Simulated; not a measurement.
# Worked calculation: p-n heterojunction, non-linear Poisson equation by Newton steps, Fermi-Dirac statistics

Numbers from a small program (`OMP_NUM_THREADS=1 python calculate.py 2040036 2040037 out.jsonl`; about 0.1 s on one thread of a shared Intel Xeon 2.30GHz). Printed values are rounded; ~0 in a residual or rate marks an entry under 1e-11 of the largest of its column.

One dimension, material 1 (p-type) at x < 0 and material 2 (n-type) at x > 0. Band edges: Ec = -psi in material 1 and -psi + dEc in material 2, Ev = Ec - Eg. Flat quasi-Fermi levels: 0 for holes, +V for electrons. n = Nc F((EFn - Ec)/Vt), p = Nv F((Ev - EFp)/Vt), with F(eta) = F_1/2(eta) = (2/sqrt(pi)) int_0^infinity sqrt(u) du/(1 + exp(u - eta)) (Fermi-Dirac statistics); full ionisation, no interface charge, classical densities; the doping types are chosen for the exercise.

Parameters, values chosen for the exercise; band and dielectric values close to those of In0.53Ga0.47As and InP: temperature T = 400 K; band gap of material 1 Eg1 = 0.74 eV; relative permittivity of material 1 er1 = 13.6; conduction-band density of states of material 1 Nc1 = 3.25e17 cm^-3; valence-band density of states of material 1 Nv1 = 1.19e19 cm^-3; band gap of material 2 Eg2 = 1.33 eV; relative permittivity of material 2 er2 = 12.3; conduction-band density of states of material 2 Nc2 = 8.65e17 cm^-3; valence-band density of states of material 2 Nv2 = 1.69e19 cm^-3; conduction-band offset Ec2 - Ec1 dEc = 0.27 eV; acceptor density of material 1 N1 = 1.6e18 cm^-3; donor density of material 2 N2 = 1.4e17 cm^-3; bias of side 1 against side 2 V = 0 V.

Constants: q = 1.602176634e-19 C, kB = 1.380649e-23 J/K, Vt = kB T/q, eps0 = 8.8541878128e-14 F/cm where lengths are in cm. Results are converted to the units shown.

## Offsets and end potentials

dEv = Ev1 - Ev2 = Eg2 - Eg1 - dEc. Neutrality of the majority carriers far from the junction: Nv1 F((-psi_L - Eg1)/Vt) = N1 and Nc2 F((V + psi_R - dEc)/Vt) = N2. Total bending psi_R - psi_L.

dEv = 0.32 eV
psi_L = -0.672472 V
psi_R = 0.209196 V
psi_R - psi_L = 0.881668 V

The alignment is straddling (type I): dEc and dEv have the same sign.

## Permittivity of the intervals

x, node 0 to 9 (nm): -42.1  -28.3  -17.5  -9.1  -2.55  2.55  13.9  39.3  95.8  222

er1 or er2; the interface lies midway in its interval, which gets the series value 2 er1 er2/(er1 + er2).

eps_r, interval 0 to 8: 13.6  13.6  13.6  13.6  12.9174  12.3  12.3  12.3  12.3

## Couplings between neighbouring nodes

a_i = eps0 eps_r/h_i for the interval from node i to i + 1, with h_i = x_(i+1) - x_i in cm.

coupling a_i, interval 0 to 8 (F/cm^2): 8.72587e-7  1.11497e-6  1.43354e-6  1.83843e-6  2.24261e-6  9.59529e-7  4.28766e-7  1.92755e-7  8.62968e-8

## Starting potential

material, node 0 to 9: 1  1  1  1  1  2  2  2  2  2

psi_L on the nodes of material 1 and psi_R on those of material 2.

psi at the start, node 0 to 9 (V): -0.672472  -0.672472  -0.672472  -0.672472  -0.672472  0.209196  0.209196  0.209196  0.209196  0.209196

## Iteration 1: densities, residual and Jacobian diagonal

n_i = Nc F(a_n), a_n = (V - Ec_i)/Vt; p_i = Nv F(a_p), a_p = (Ec_i - Eg)/Vt; rho_i = p_i - n_i + C_i with C = -N1 or +N2; g_i = (Nc F'(a_n) + Nv F'(a_p))/Vt with F' = F_-1/2(eta) = (1/sqrt(pi)) int_0^infinity u^(-1/2) du/(1 + exp(u - eta)). Box widths w_i = (h_(i-1) + h_i)/2 in cm. Residual F_i = a_i (psi_(i+1) - psi_i) - a_(i-1) (psi_i - psi_(i-1)) + q rho_i w_i; Jacobian: a_(i-1) and a_i beside the diagonal, b_i = -a_(i-1) - a_i - q g_i w_i on it. The two end nodes are fixed.

```
node  n (cm^-3)  p (cm^-3)
0     1.09424e9     1.6e18
1     1.09424e9     1.6e18
2     1.09424e9     1.6e18
3     1.09424e9     1.6e18
4     1.09424e9     1.6e18
5        1.4e17    1724.71
6        1.4e17    1724.71
7        1.4e17    1724.71
8        1.4e17    1724.71
9        1.4e17    1724.71
```

```
node  residual F (C/cm^2)  diagonal b (F/cm^2)
1            -2.15641e-16          -1.07214e-5
2            -1.68305e-16          -9.36519e-6
3            -1.31050e-16          -8.57975e-6
4              1.97723e-6          -8.21720e-6
5             -1.97723e-6          -3.70852e-6
6                      ~0          -2.51958e-6
7                      ~0          -3.14267e-6
8                      ~0          -5.90316e-6
```

## Iteration 1: Newton step

Solve the tridiagonal system a_(i-1) d_(i-1) + b_i d_i + a_i d_(i+1) = -F_i for nodes 1 to 8, with d = 0 on fixed nodes. Half of the step is added while the largest |d| exceeds 1.5 Vt, the full step after that.

Newton step d, before damping, node 1 to 8 (V): 0.000364  0.003501  0.022589  0.102691  -0.523914  -0.204274  -0.027926  -0.000912
psi after iteration 1, node 0 to 9 (V): -0.672472  -0.672290  -0.670721  -0.661177  -0.621126  -0.052761  0.107059  0.195233  0.208740  0.209196

## Iteration 2: densities, residual and Jacobian diagonal

As before.

```
node   n (cm^-3)   p (cm^-3)
0      1.09424e9      1.6e18
1      1.10004e9  1.59195e18
2      1.15125e9  1.52419e18
3      1.51851e9  1.16781e18
4      4.85330e9  3.74093e17
5     7.41988e13   3.44532e6
6     7.63309e15     33387.6
7     9.50923e16     2586.08
8     1.38258e17     1747.68
9         1.4e17     1724.71
```

```
node  residual F (C/cm^2)  diagonal b (F/cm^2)
1             3.82250e-12          -1.06795e-5
2             2.72439e-10          -9.05610e-6
3              8.18911e-9          -7.19380e-6
4              1.08658e-6          -5.08278e-6
5             -1.10283e-6          -3.20242e-6
6             -7.65772e-8          -1.45329e-6
7             -5.73890e-9          -2.36399e-6
8            -1.51304e-11          -5.83690e-6
```

## Iteration 2: Newton step

As before.

Newton step d, before damping, node 1 to 8 (V): 0.000132  0.001264  0.007691  0.024656  -0.434939  -0.359889  -0.067885  -0.002244
psi after iteration 2, node 0 to 9 (V): -0.672472  -0.672223  -0.670089  -0.657331  -0.608798  -0.270230  -0.072885  0.161291  0.207618  0.209196

## Course of the Newton iteration

Stop when the largest undamped |d| is below 1e-9 V, or after 80 iterations.

Course of the iteration:
```
iteration  largest |F| (C/cm^2)  largest |d| (V)  at node
1                       1.98e-6            0.524        5
2                       1.10e-6            0.435        5
3                       5.51e-7            0.239        5
4                       2.76e-7            0.143        6
5                       1.38e-7           0.0845        6
6                       6.89e-8           0.0456        7
7                      2.22e-10          5.10e-4        7
8                      2.41e-13          5.26e-8        8
9                       < 1e-18          < 1e-13        8
```

Converged in 9 iterations. Once the step is below 0.1 Vt, 2 more iteration(s) reach the threshold: near the solution the error is roughly squared each time.

## Band edges, densities and displacement

converged psi, node 0 to 9 (V): -0.672472  -0.672247  -0.670313  -0.658834  -0.616885  -0.529696  -0.345145  -0.028268  0.200583  0.209196

Ec, Ev, n and p as defined; D = a_k (psi_(k+1) - psi_k) on the interval that holds the interface.

```
node   Ec (eV)   Ev (eV)   n (cm^-3)   p (cm^-3)
0     0.672472  -0.06753   1.09424e9      1.6e18
1     0.672247  -0.06775   1.10141e9  1.59006e18
2     0.670313  -0.06969   1.16496e9  1.50703e18
3     0.658834  -0.08117   1.62533e9  1.09347e18
4     0.616885  -0.12311   5.48869e9  3.31207e17
5     0.799696  -0.53030   7.26590e7  3.51844e12
6     0.615145  -0.71485  1.53649e10  1.66384e10
7     0.298268  -1.03173  1.50999e14   1.69293e6
8     0.069417  -1.26058  1.10368e17     2214.32
9     0.060804  -1.26920      1.4e17     1724.71
```

D = 195.531 nC/cm^2

## Check against the first integral

Exact first integral: on each side D^2/(2 eps0 er) = G, G = q [Vt (nI_j - nI_b) + Vt (pI_j - pI_b) - C (psi_j - psi_b)], with C = -N1 or +N2, b the neutral end of that side, and nI, pI the densities with F_1/2 replaced by F_3/2(eta) = (4/(3 sqrt(pi))) int_0^infinity u^(3/2) du/(1 + exp(u - eta)). D is continuous, so er1 G1(psi_j) = er2 G2(psi_j) fixes psi_j. Ends from Nv1 F((-psi_L - Eg1)/Vt) = N1 and Nc2 F((V + psi_R - dEc)/Vt) = N2. D is counted positive when psi rises towards material 2.

psi_j = -0.580004 V
D = 191.900 nC/cm^2
psi_j - psi_L = 0.0924679 V
psi_R - psi_j = 0.789200 V
Ec1 - EFn at the interface = 0.580004 eV
Ec2 - EFn at the interface = 0.850004 eV

Material 2 takes 89.5 % of the bending. The 10-node mesh gave D = 195.5 nC/cm^2, 1.9 % above the exact value in size.
